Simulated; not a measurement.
From one set of inputs to another, one input at a time: X-ray photoelectron analysis of a thin oxide on a semiconductor: attenuation lengths, thickness, angle series and band offsets. Computed by a small Python program. Command: `OMP_NUM_THREADS=1 python calculate.py 3111542 3111543 out.jsonl xps ladder`. One thread of a shared host (Intel(R) Xeon(R) Processor @ 2.30GHz), about 0.01 s of CPU time with the checks.

The same element is seen in the oxide and in the substrate, at nearly the same kinetic energy; films are flat and uniform, and the work function is ignored.

The inputs printed are set A. Set A is modelled on SiO2 on 4H-SiC; the values taken over come from a set modelled on SiO2 on silicon. Inputs not listed in the table keep their values of set A, so the rows need not describe a real material.

Inputs (values chosen for the exercise, modelled on SiO2 on 4H-SiC):
```
quantity                                           value     unit
photon energy                                     1253.6       eV
binding energy of the core level                   100.5       eV
oxide density                                       2.17   g/cm^3
oxide formula mass                                 60.08    g/mol
valence electrons per oxide formula                   16        -
oxide gap                                           8.73       eV
substrate density                                   3.21   g/cm^3
substrate formula mass                              40.1    g/mol
valence electrons per substrate formula                8        -
substrate gap                                       3.26       eV
oxide thickness d                                    0.8       nm
emission angle from the normal                         0  degrees
attenuation length over inelastic mean free path    0.92        -
carbon overlayer                                    0.14       nm
counts in the two peaks together                   40000        -
valence band offset used to make the data           2.86       eV
core level less valence band top, substrate        98.83       eV
core level less valence band top, thick oxide      98.15       eV
field in the oxide                                  0.53    MV/cm
```

Method:
- TPP-2M: lambda = E/(E_p^2 [b ln(c E) - C/E + D/E^2]) in angstrom, E_p = 28.8 sqrt(N_v rho/M), b = -0.10 + 0.944/sqrt(E_p^2 + E_g^2) + 0.069 rho^0.1, c = 0.191/sqrt(rho), U = N_v rho/M, C = 1.97 - 0.91 U, D = 53.4 - 20.8 U, with E = photon energy less binding energy in eV.
- Attenuation length L = factor x lambda.
- R_0 = (rho_o/M_o) L_o/((rho_s/M_s) L_s); peak ratio R = I_ox/I_sub = R_0 [exp(d/(L_o cos theta)) - 1]; hence d = L_o cos theta ln(1 + R/R_0). A carbon layer weakens both peaks alike, by exp(-d_C/(L_o cos theta)) if its L is taken equal to L_o. This R_0 leaves out intrinsic losses from the substrate peak, so calibrated values can be larger.
- With x = d/(L_o cos theta): d ln d/d ln R = (1 - exp(-x))/x = -d ln d/d ln R_0; counting error of R = 1/sqrt(N f (1 - f)), f the oxide share, which times the sensitivity gives that of d; an angle error adds tan(theta) d theta; d is proportional to L_o at fixed R_0. Assumed errors: 5 % in R_0, 1 degree, 5 % in L_o.
- Valence band offset = (E_core - E_v)(substrate) - (E_core - E_v)(oxide) + (core level separation at the interface, oxide less substrate). The separation is made here from the given offset; a uniform field F that raises the binding energy towards the surface shifts the oxide peak by e F <z>, <z> = d/(1 - exp(-x)) - d/x, x = d/(L_o cos theta), being the mean distance from the interface. Conduction band offset = oxide gap - substrate gap - valence band offset.

Each row keeps all changes above it:
```
input moved                                         from     to  ratio R  apparent valence band offset (eV)  counting error of d (%)
set A                                                  -      -  0.17725                             2.8821                   1.2311
attenuation length over inelastic mean free path    0.92   0.89  0.18406                             2.8821                   1.2100
oxide thickness d (nm)                               0.8   0.63  0.14071                             2.8773                   1.3704
oxide density (g/cm^3)                              2.17   2.16  0.14004                             2.8773                   1.3729
oxide gap (eV)                                      8.73   8.93  0.13991                             2.8773                   1.3747
counts in the two peaks together                   40000  30000  0.13991                             2.8773                   1.5873
photon energy (eV)                                1253.6   2000  0.09104                             2.8771                   1.9472
field in the oxide (MV/cm)                          0.53    1.3  0.09104                             2.9019                   1.9472
```

Which inputs carry the difference?

Ratio R goes from 0.177 to 0.0910, a factor 0.514 in all. The largest single move comes from photon energy (a factor 0.651). Apparent valence band offset goes from 2.88 to 2.90, a factor 1.007 in all. The largest single move comes from field in the oxide (a factor 1.009), and oxide thickness d works against it (a factor 0.99831). Counting error of d goes from 1.23 to 1.95, a factor 1.58 in all. The largest single move comes from photon energy (a factor 1.23). The single moves hold for this order of the switches; the total does not depend on the order.

Extremes, crossings and ranges named in words are read from the listed rows.
